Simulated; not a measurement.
Inside a calculation. Model: sublimation growth of silicon carbide: vapour species, transport through an inert gas, growth rate and heat balance. Computed by a small Python program that keeps every step. Command: `OMP_NUM_THREADS=1 python calculate.py 3120551 3120552 out.jsonl pvt walk`. One thread of a shared host (Intel(R) Xeon(R) Processor @ 2.30GHz), about 0.01 s of CPU time with the checks. Intermediate numbers are printed to about 6 digits and carried at full precision; extremes and crossings named in words are read from the listed rows.

One-dimensional transport from source to seed; both surfaces are in equilibrium with SiC and carbon. Silicon is in excess in the vapour, so the carbon flux sets the growth. Molar volume of SiC 12.47 cm^3/mol; masses 28.09, 68.18 and 52.11 g/mol for Si, Si2C and SiC2.

Inputs (values chosen for the exercise, of the order of those over SiC in contact with graphite):
```
quantity,value,unit
A(Si),12.81,-
B(Si),27450,K
A(Si2C),14.89,-
B(Si2C),34190,K
A(SiC2),15.07,-
B(SiC2),34050,K
seed temperature T,2550,K
source less seed temperature,41,K
gap L,1.6,cm
inert gas pressure p,2500,Pa
diffusivity at 273 K and 1e5 Pa,0.12,cm^2/s
temperature exponent of D,1.73,-
sticking coefficient alpha,0.41,-
thermal conductivity of the crystal,0.18,W/(cm K)
heat released per mole of SiC,603,kJ/mol
boule length,2.1,cm
```

Constants: k_B = 1.380649e-23 J/K; u = 1.6605390666e-27 kg; N_A = 6.02214076e+23 1/mol.

## Vapour at seed and source

log10(p_i/Pa) = A_i - B_i/T. Si/C = (p_Si + 2 p_Si2C + p_SiC2)/(p_Si2C + 2 p_SiC2); the carbon carried is p_Si2C + 2 p_SiC2.

pressures at the seed (Pa): Si 110.993, Si2C 30.350, SiC2 52.127

pressures at the source (Pa): Si 164.299, Si2C 49.468, SiC2 84.792

Si/C in the vapour at the seed = 1.66281

total at the source = 298.559 Pa

ratio of carbon carried, source over seed = 1.62740

Si is the main species at the seed.

## Transport and growth rate

D = D0 (T_m/273)^n (1e5/p) at the mean temperature T_m. Flux of species i: J_i = (p_source - p_seed)/(R_d + R_i), R_d = k_B T_m L/D, R_i = 2 sqrt(2 pi m_i k_B T_m)/alpha for the two surfaces. Growth rate = (J_Si2C + 2 J_SiC2) V_m/N_A. Excess silicon = (J_Si + 2 J_Si2C + J_SiC2)/(J_Si2C + 2 J_SiC2) - 1.

D = 232.279 cm^2/s

R_d/R_i for SiC2 = 36.0777

fluxes (1/(cm^2 s)): Si 2.13707e+17, Si2C 7.58010e+16, SiC2 1.30019e+17

growth rate = 0.250351 mm/h

excess silicon per SiC grown = 0.474898

time for the boule at this rate = 83.8822 h

Diffusion through the gas limits the rate. These fluxes carry 0.47 silicon atoms per SiC beyond what growth needs; they must escape or react with the walls, and the source is left rich in carbon.

## Self-heating of the growth face

The heat of growth q = rate x heat/V_m must flow back through the boule and raises its face by q h/k. With the back of the boule held at T, the face sits at T + x where x = q(T + x, dT - x) h/k; other heat flows are left out.

heat of growth at the first rate = 0.336277 W/cm^2

rise of the face x = 3.64428 K

rate with self-heating = 0.232550 mm/h

loss of rate = 7.11033 %

## Pressure as the throttle

The formulas are those given above.

Against the inert gas pressure:
```
p (Pa),D (cm^2/s),R_d/R_i for SiC2,rate (mm/h)
10,5.80698e+04,1.44311e-01,7.91367e+00
30,1.93566e+04,4.32933e-01,6.34970e+00
100,5.80698e+03,1.44311e+00,3.75490e+00
300,1.93566e+03,4.32933e+00,1.73292e+00
1000,5.80698e+02,1.44311e+01,6.00810e-01
3000,1.93566e+02,4.32933e+01,2.09598e-01
10000,5.80698e+01,1.44311e+02,6.39215e-02
30000,1.93566e+01,4.32933e+02,2.14086e-02
80000,7.25872e+00,1.15449e+03,8.04017e-03
```

The exponent d ln(rate)/d ln p is -0.20 between the first rows and -1.00 between the last; R_d equals R_i at p = 69 Pa. At 8e4 Pa the rate is 0.013 of that at 1000 Pa, which is why a high pressure can hold growth back during heat-up. Rows with p below a few times 300 Pa, the vapour pressure of the source, are outside the dilute model.

Checks made by the program: small-dT limit of the rate against the derivative of the pressures (relative difference 6e-06).
